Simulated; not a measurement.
A single thermoelectric leg as a cooler, constant properties: one step of the calculation.

One leg between Th and Tc = Th - dT, with R = (l/sg + 2 rc)/A and K = ka A/l. Half of the Joule heat, contacts included, reaches each end.

Task. Resistance, conductance and the largest temperature difference. Z = S^2/(R K); the lowest cold side is Tc,min = (sqrt(1 + 2 Z Th) - 1)/Z, so dT,max = Z Tc,min^2/2.

Inputs (values chosen for the exercise):

| symbol | value | unit | meaning |
|---|---|---|---|
| S | 142 | uV/K | size of the Seebeck coefficient |
| sg | 660 | S/cm | electrical conductivity |
| ka | 2.81 | W/(m K) | thermal conductivity |
| l | 1.8 | mm | leg length |
| A | 1.2 | mm^2 | leg area |
| Th | 310 | K | hot-side temperature |
| rc | 3.3e-7 | ohm cm^2 | resistivity of each of the two contacts |

Wanted: R; K; Z; Z Th; dT,max.

Result.

R = 22.78 mohm
K = 1.873 mW/K
Z = 0.4725 x 1e-3 1/K
Z Th = 0.1465
dT,max = 19.88 K

A small program, about 0.01 s, one thread, Intel Xeon 2.30GHz (shared host): `OMP_NUM_THREADS=1 python calculate.py 2800018 2800019 out.jsonl`

The run behind this needed under 0.01 s of wall time on one thread of Intel Xeon at 2.3 GHz. The machine was shared with other jobs.
